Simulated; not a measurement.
Worked calculation: time-domain thermoreflectance: layered heat flow under a modulated pulse train, and what the signal ratio measures. Computed by a small Python program that keeps every step. Command: `OMP_NUM_THREADS=1 python calculate.py 3113487 3113488 out.jsonl tdtr walk`. One thread of a shared host (Intel(R) Xeon(R) Processor @ 2.30GHz), about 0.2 s of CPU time with the checks. Intermediate numbers are printed to about 5 digits and carried at full precision; extremes and crossings named in words are read from the listed rows.

Pulses repeat at 80 MHz; heat is laid down at the surface, all layers are isotropic, and the film is in perfect contact with the substrate.

Inputs (values chosen for the exercise, modelled on aluminium on GaAs): metal thickness d = 93 nm; metal conductivity = 160 W/(m K); metal heat capacity = 2.42 MJ/(m^3 K); boundary conductance G under the metal = 230 MW/(m^2 K); film thickness = 81 nm; film conductivity = 2.3 W/(m K); film heat capacity = 2.8 MJ/(m^3 K); substrate conductivity kappa = 42.9 W/(m K); substrate heat capacity C = 1.77 MJ/(m^3 K); modulation frequency f = 1 MHz; spot radius w (1/e^2, pump and probe) = 7 micrometre; delay t = 3400 ps.

Stack: metal, film, substrate.

## Length and time scales

Penetration depth sqrt(kappa/(pi f C)); effusivity sqrt(kappa C); cooling time of the metal d C_m/G; Kapitza length kappa/G.

penetration depth = 2.7776 micrometre

effusivity = 8714.0 W s^(1/2)/(m^2 K)

cooling time of the metal = 978.52 ps

Kapitza length = 186.52 nm

depth over spot radius = 0.39680

The penetration depth is not small against the spot, so radial spreading in the substrate matters at f.

## Impedance at k = 0 and the modulation frequency

For radial wave number k and angular frequency W each layer has u = sqrt(4 pi^2 k^2 + i W C/kappa) and gamma = kappa u. Surface impedance from below: Z = 1/gamma for the substrate; a layer of thickness L maps Z to (Z + tanh(u L)/gamma)/(1 + gamma Z tanh(u L)); a boundary adds 1/G. Take k = 0 and W = 2 pi f.

Z of the substrate = 32.373-32.373i m^2 K/GW

Z at the surface = 61.384-38.218i m^2 K/GW

## Response at the modulation frequency

Response per absorbed watt H(W) = 2 pi int_0^(2/w) Z(k, W) exp(-pi^2 k^2 w^2) k dk by 20 Gauss-Legendre points.

H(2 pi f) = 0.39697-0.19653i K/mW

phase of H(2 pi f) = -26.339 degrees

## Signal at one delay

Signal: X + iY = sum_(m = -M..M) H(2 pi (f + m f_r)) exp(i 2 pi m f_r t) exp(-pi (m/M)^2 x 4), f_r = 80 MHz, M = 4000, with H(-W) the complex conjugate of H(W); V_in = X, V_out = Y, ratio = -V_in/V_out.

V_in = 0.44623 K/mW

V_out = -0.19717 K/mW

ratio -V_in/V_out = 2.2631

## Ratio and sensitivities against delay

Sensitivity S = ln(ratio'/ratio)/ln(1.01) for a rise of one input by 1 %.

Ratio and sensitivities:
```
t (ps)   ratio  S to kappa     S to G    S to d   S to C    S to w  S to film conductivity
100     3.2089     0.45663  -0.021791  -0.49236  0.21233  -0.40331                -0.05823
200     3.1192     0.45392  -0.031377  -0.47256  0.20896  -0.40148                -0.07144
400     2.9939     0.44981  -0.039098  -0.42833  0.20390  -0.39851                -0.09231
800     2.8209     0.44356  -0.043655  -0.36708  0.19624  -0.39379                -0.12235
1500    2.6151     0.43529  -0.044301  -0.29798  0.18603  -0.38741                -0.15723
2500    2.4084     0.42594  -0.042825  -0.23389  0.17427  -0.38048                -0.19163
4000    2.1787     0.41362  -0.041401  -0.16712  0.15836  -0.37275                -0.23262
```

The largest sensitivity in size at 100 ps is to d (-0.49). G is hardly felt. At 400 ps an error of 3 % in d passes on as 3 % in kappa.

Checks made by the program: steady rise of a bare substrate, 1/(2 sqrt(pi) w kappa), from the same quadrature (relative difference below 1e-10).
